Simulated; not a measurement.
# Inputs raised by 10 %, one at a time

Model: photoconductance decay in a wafer: bulk and surface recombination modes, and iron detection by pair splitting. Computed by a small Python program. Command: `OMP_NUM_THREADS=1 python calculate.py 3112981 3112982 out.jsonl pcd sens`. One thread of a shared host (Intel(R) Xeon(R) Processor @ 2.30GHz), about 0.04 s of CPU time with the checks.

Both faces of the wafer have the same S; injection is low and all coefficients are constant. x runs from -W/2 to W/2.

Inputs (values chosen for the exercise, modelled on p-type silicon):
```
quantity                                   value         unit
thickness W                                  150   micrometre
diffusivity D                               30.3       cm^2/s
bulk lifetime tau_b without iron             140  microsecond
surface recombination velocity S           14000         cm/s
iron density [Fe]                        1.3e+11       1/cm^3
electron cross section of Fe_i           1.3e-14         cm^2
effective electron cross section of FeB  3.9e-16         cm^2
thermal velocity v_th                    1.1e+07         cm/s
boron density N_A                        2.3e+15       1/cm^3
storage temperature T                        293            K
```

Constants: k_B = 8.617333262e-05 eV/K.

Method:
- Even modes cos(a x) obey b tan b = S W/(2 D) with b = a W/2, odd modes sin(a x) obey -b cot b = S W/(2 D); each decays at the rate 1/tau_b + D a^2.
- tau_eff is the decay time of the first mode. The surface time is 1/(D a^2) of that mode; shortcuts for it are W/(2 S), W^2/(pi^2 D) and their sum, whose error is sum/surface time - 1.
- Low-injection rates add: 1/tau = 1/tau_eff + v_th sigma [Fe], with sigma of FeB before and of Fe_i after the pairs are split; [Fe] = C (1/tau_after - 1/tau_before), C = 1/(v_th (sigma_i - sigma_FeB)); a 1 % change needs about [Fe] = 0.01 C/tau_eff. The value for FeB is an effective one that includes re-emission from its level.
- Association time tau_a = 5.7e5 (T/N_A) exp(0.66 eV/(k_B T)) s with T in K and N_A in 1/cm^3 (an empirical form); the unpaired share is exp(-t/tau_a).

Runs; columns: (1) input moved; (2) from; (3) to; (4) surface time (microsecond); (5) lifetime after splitting (microsecond); (6) drop of the lifetime (%); (7) tau_a (min):
```
(1)                                                 (2)       (3)     (4)     (5)     (6)     (7)
base run                                              -         -  1.2275  1.1899  2.1457  272.44
thickness W (micrometre)                            150       165  1.4304  1.3796  2.4877  272.44
diffusivity D (cm^2/s)                             30.3     33.33  1.1616  1.1279  2.0338  272.44
bulk lifetime tau_b without iron (microsecond)      140       154  1.2275  1.1908  2.1474  272.44
surface recombination velocity S (cm/s)           14000     15400  1.1821  1.1472  2.0687  272.44
iron density [Fe] (1/cm^3)                      1.3e+11  1.43e+11  1.2275  1.1873  2.3551  272.44
effective electron cross section of FeB (cm^2)  3.9e-16  4.29e-16  1.2275  1.1899  2.1391  272.44
boron density N_A (1/cm^3)                      2.3e+15  2.53e+15  1.2275  1.1899  2.1457  247.67
```

Exponents ln(y'/y) / ln(x'/x):
```
input                                    surface time  lifetime after splitting  drop of the lifetime  tau_a
thickness W                                     1.605                     1.552                 1.552      0
diffusivity D                                  -0.579                    -0.562                -0.562      0
bulk lifetime tau_b without iron                0.000                     0.008                 0.008      0
surface recombination velocity S               -0.395                    -0.383                -0.383      0
iron density [Fe]                               0.000                    -0.023                 0.977      0
effective electron cross section of FeB         0.000                     0.000                -0.032      0
boron density N_A                               0.000                     0.000                 0.000     -1
```

To which inputs is each result most sensitive?

Among the inputs moved here: surface time answers most in size to thickness W (exponent +1.605), next to diffusivity D (-0.579); its exponent is below 0.0005 for bulk lifetime tau_b without iron, iron density [Fe], effective electron cross section of FeB, boron density N_A. lifetime after splitting answers most in size to thickness W (exponent +1.552), next to diffusivity D (-0.562); its exponent is below 0.0005 for effective electron cross section of FeB, boron density N_A. drop of the lifetime answers most in size to thickness W (exponent +1.552), next to iron density [Fe] (+0.977); its exponent is below 0.0005 for boron density N_A. tau_a answers most in size to boron density N_A (exponent -1.000); its exponent is below 0.0005 for thickness W, diffusivity D, bulk lifetime tau_b without iron, surface recombination velocity S, iron density [Fe], effective electron cross section of FeB. Its exponent -1.000 in boron density N_A: each boron atom is a sink.

Extremes, crossings and ranges named in words are read from the listed rows.
